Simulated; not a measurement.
Low-temperature mobility of a two-dimensional electron gas with static screening. Changing the sheet density n_s. Computed by a small Python program. Command: `OMP_NUM_THREADS=1 python calculate.py 3024274 3024275 out.jsonl twodeg sweep`. One thread of a shared host (Intel(R) Xeon(R) Processor @ 2.30GHz), about 0.05 s of CPU time with the checks.

One subband is filled, the gas is degenerate and scatters at the Fermi circle; one permittivity serves on both sides of the interface. All formulas are in SI units, masses times m_0. Piezoelectric and polar phonons are left out, and n_s is taken as set by a gate, independent of N_i.

Inputs (values chosen for the exercise, modelled on a ZnO heterojunction):
```
quantity                                        value    unit
in-plane mass m                                 0.291     m_0
mass across the layer m_z                       0.294     m_0
permittivity eps                                 8.29       -
valley degeneracy g_v                               1       -
depletion charge N_d                          2.8e+10  1/cm^2
roughness height Delta                           0.74      nm
correlation length Lambda                         1.6      nm
remote charge density N_i                     1.6e+11  1/cm^2
distance d of the charges from the interface      2.5      nm
density rho                                      5610  kg/m^3
sound velocity v_l                               6410     m/s
deformation potential D_A                         7.2      eV
temperature T                                      40       K
```

Wave function: Fang-Howard. Roughness spectrum: Gaussian.

Constants: m_0 = 9.1093837015e-31 kg; e = 1.602176634e-19 C; eps_0 = 8.8541878128e-12 F/m; hbar = 1.054571817e-34 J s; k_B = 1.380649e-23 J/K.

Method:
- k_F = sqrt(2 pi n_s/g_v); E_F = hbar^2 k_F^2/(2 m); q_TF = g_v m e^2/(2 pi eps eps_0 hbar^2); Fang-Howard parameter b = [12 m_z e^2 (N_d + 11 n_s/32)/(eps eps_0 hbar^2)]^(1/3), mean depth 3/b; effective field F = e (N_d + n_s/2)/(eps eps_0).
- Form factors with u = q/b: screening G(q) = [1 + 9u/8 + 3u^2/8]/(1 + u)^3, remote charge P(q) = exp(-q d)/(1 + u)^3. Dielectric function eps(q) = 1 + q_TF G(q)/q, with q = 2 k_F sin(theta/2).
- Roughness: <|U|^2> = (e F)^2 S(q), S = pi Delta^2 Lambda^2 exp(-q^2 Lambda^2/4).
- 1/tau_t = (m/(pi hbar^3)) int_0^pi (1 - cos theta) <|U|^2>/eps(q)^2 dtheta; the quantum rate 1/tau_q drops the factor (1 - cos theta); 200 Gauss-Legendre points in s with theta = pi s^2, s from 0 to 1; mu = e tau_t/m.
- Remote charges: <|U|^2> = N_i [e^2 P(q)/(2 eps eps_0 q)]^2.
- Unscreened deformation potential in equipartition: 1/tau = m D_A^2 k_B T I/(rho v_l^2 hbar^3), I = int |psi|^4 dz = 3 b/16 for the Fang-Howard function (used for both wave-function options); mu = e tau/m. Bloch-Grueneisen temperature T_BG = 2 hbar v_l k_F/k_B.
- At the Fermi circle the rates add, so 1/mu is the sum; sheet resistance 1/(n_s e mu); mean free path hbar k_F mu/e; the quantum time adds the rates 1/tau_q, with the isotropic acoustic rate e/(m mu).

One run for each value; columns: (1) sheet density n_s (1/cm^2); (2) mobility mu (cm^2/(V s)); (3) roughness mobility (cm^2/(V s)); (4) remote-charge mobility (cm^2/(V s)); (5) acoustic mobility (cm^2/(V s)); (6) Dingle ratio tau_t/tau_q:
```
(1)          (2)    (3)         (4)    (5)     (6)
9.40e+11  8522.7  13261  3.8317e+04  63184  1.7816
1.70e+12  2916.2   3212  7.9832e+04  52492  1.0070
3.20e+12   788.0    806  1.8257e+05  42821  0.7976
5.90e+12   256.3    258  4.1028e+05  35055  0.8127
2.00e+13    70.1     70  2.0565e+06  23411  1.3293
```

Give the missing row, sheet density n_s (1/cm^2) = 1.10e+13.

Computed row; columns: (1) sheet density n_s (1/cm^2); (2) mobility mu (cm^2/(V s)); (3) roughness mobility (cm^2/(V s)); (4) remote-charge mobility (cm^2/(V s)); (5) acoustic mobility (cm^2/(V s)); (6) Dingle ratio tau_t/tau_q:
```
(1)         (2)  (3)         (4)    (5)     (6)
1.10e+13  109.0  109  9.3298e+05  28542  0.9499
```

Interpolating between the two neighbouring rows (the first column on a logarithmic scale, the others too where they are positive) misses most in roughness mobility (cm^2/(V s)), by 22 %. Over the rows, mobility mu (cm^2/(V s)) falls from 8520 to 70.1 (exponent d ln y / d ln x -1.8 between the first rows and -0.74 between the last); roughness mobility (cm^2/(V s)) falls from 13300 to 70.3 (exponent d ln y / d ln x -2.4 between the first rows and -0.74 between the last); remote-charge mobility (cm^2/(V s)) rises from 38300 to 2.06e6 (exponent d ln y / d ln x 1.2 between the first rows and 1.3 between the last). The lowest separate mobility is roughness from 9.40e11 to 2.00e13 per cm^2: faster electrons are deflected less by charges, while the field that presses them against the interface grows with n_s. Left out: 1.50e11, 2.80e11, 5.10e11 (the gas is not degenerate).

Caution (rows 9.40e11): k_B T exceeds a quarter of E_F, so scattering at the Fermi circle alone and zero-temperature screening are rough. Caution (rows 1.70e12): T is not well above T_BG, where phonon scattering freezes out faster than equipartition says; the acoustic mobility is a lower bound. Caution (rows 3.20e12, 5.90e12, 1.10e13, 2.00e13): T is below the Bloch-Grueneisen temperature T_BG, so equipartition fails: the acoustic mobility is only a lower bound and the acoustic share of 1/mu is overstated. Caution (rows 1.10e13): k_F l is below 5, so the Boltzmann picture is near its limit and localisation corrections matter.

Extremes, crossings and ranges named in words are read from the listed rows.
